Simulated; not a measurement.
Inside a calculation. Model: sublimation growth of silicon carbide: vapour species, transport through an inert gas, growth rate and heat balance. Computed by a small Python program that keeps every step. Command: `OMP_NUM_THREADS=1 python calculate.py 3120491 3120492 out.jsonl pvt walk`. One thread of a shared host (Intel(R) Xeon(R) Processor @ 2.30GHz), about 0.01 s of CPU time with the checks. Intermediate numbers are printed to about 6 digits and carried at full precision; extremes and crossings named in words are read from the listed rows.

One-dimensional transport from source to seed; both surfaces are in equilibrium with SiC and carbon. Silicon is in excess in the vapour, so the carbon flux sets the growth. Molar volume of SiC 12.47 cm^3/mol; masses 28.09, 68.18 and 52.11 g/mol for Si, Si2C and SiC2.

Inputs (values chosen for the exercise, of the order of those over SiC in contact with graphite):

| quantity | value | unit |
|---|---|---|
| A(Si) | 12.83 | - |
| B(Si) | 27450 | K |
| A(Si2C) | 14.91 | - |
| B(Si2C) | 34120 | K |
| A(SiC2) | 15.14 | - |
| B(SiC2) | 34090 | K |
| seed temperature T | 2300 | K |
| source less seed temperature | 18 | K |
| gap L | 1 | cm |
| inert gas pressure p | 260 | Pa |
| diffusivity at 273 K and 1e5 Pa | 0.13 | cm^2/s |
| temperature exponent of D | 1.81 | - |
| sticking coefficient alpha | 0.6 | - |
| thermal conductivity of the crystal | 0.26 | W/(cm K) |
| heat released per mole of SiC | 615 | kJ/mol |
| boule length | 3.1 | cm |

Constants: k_B = 1.380649e-23 J/K; u = 1.6605390666e-27 kg; N_A = 6.02214076e+23 1/mol.

## Vapour at seed and source

log10(p_i/Pa) = A_i - B_i/T. Si/C = (p_Si + 2 p_Si2C + p_SiC2)/(p_Si2C + 2 p_SiC2); the carbon carried is p_Si2C + 2 p_SiC2.

pressures at the seed (Pa): Si 7.85629, Si2C 1.18910, SiC2 2.08095

pressures at the source (Pa): Si 9.72511, Si2C 1.55029, SiC2 2.71242

Si/C in the vapour at the seed = 2.30152

total at the source = 13.9878 Pa

ratio of carbon carried, source over seed = 1.30352

Si is the main species at the seed.

## Transport and growth rate

D = D0 (T_m/273)^n (1e5/p) at the mean temperature T_m. Flux of species i: J_i = (p_source - p_seed)/(R_d + R_i), R_d = k_B T_m L/D, R_i = 2 sqrt(2 pi m_i k_B T_m)/alpha for the two surfaces. Growth rate = (J_Si2C + 2 J_SiC2) V_m/N_A. Excess silicon = (J_Si + 2 J_Si2C + J_SiC2)/(J_Si2C + 2 J_SiC2) - 1.

D = 2384.04 cm^2/s

R_d/R_i for SiC2 = 3.04710

fluxes (1/(cm^2 s)): Si 1.12621e+17, Si2C 1.96392e+16, SiC2 3.55550e+16

growth rate = 0.0676490 mm/h

excess silicon per SiC grown = 1.06563

time for the boule at this rate = 458.248 h

Gas and surfaces share the resistance. These fluxes carry 1.1 silicon atoms per SiC beyond what growth needs; they must escape or react with the walls, and the source is left rich in carbon.

## Self-heating of the growth face

The heat of growth q = rate x heat/V_m must flow back through the boule and raises its face by q h/k. With the back of the boule held at T, the face sits at T + x where x = q(T + x, dT - x) h/k; other heat flows are left out.

heat of growth at the first rate = 0.0926761 W/cm^2

rise of the face x = 1.04805 K

rate with self-heating = 0.0641637 mm/h

loss of rate = 5.15207 %

## Pressure as the throttle

The formulas are those given above.

Against the inert gas pressure:

| p (Pa) | D (cm^2/s) | R_d/R_i for SiC2 | rate (mm/h) |
|---|---|---|---|
| 10 | 6.19850e+04 | 1.17196e-01 | 2.40682e-01 |
| 30 | 2.06617e+04 | 3.51589e-01 | 1.99755e-01 |
| 100 | 6.19850e+03 | 1.17196e+00 | 1.25268e-01 |
| 300 | 2.06617e+03 | 3.51589e+00 | 6.06734e-02 |
| 1000 | 6.19850e+02 | 1.17196e+01 | 2.16360e-02 |
| 3000 | 2.06617e+02 | 3.51589e+01 | 7.62317e-03 |
| 10000 | 6.19850e+01 | 1.17196e+02 | 2.33352e-03 |
| 30000 | 2.06617e+01 | 3.51589e+02 | 7.82394e-04 |
| 80000 | 7.74812e+00 | 9.37570e+02 | 2.93935e-04 |

The exponent d ln(rate)/d ln p is -0.17 between the first rows and -1.00 between the last; R_d equals R_i at p = 85 Pa. At 8e4 Pa the rate is 0.014 of that at 1000 Pa, which is why a high pressure can hold growth back during heat-up. Rows with p below a few times 14 Pa, the vapour pressure of the source, are outside the dilute model.

Checks made by the program: small-dT limit of the rate against the derivative of the pressures (relative difference 7e-06).
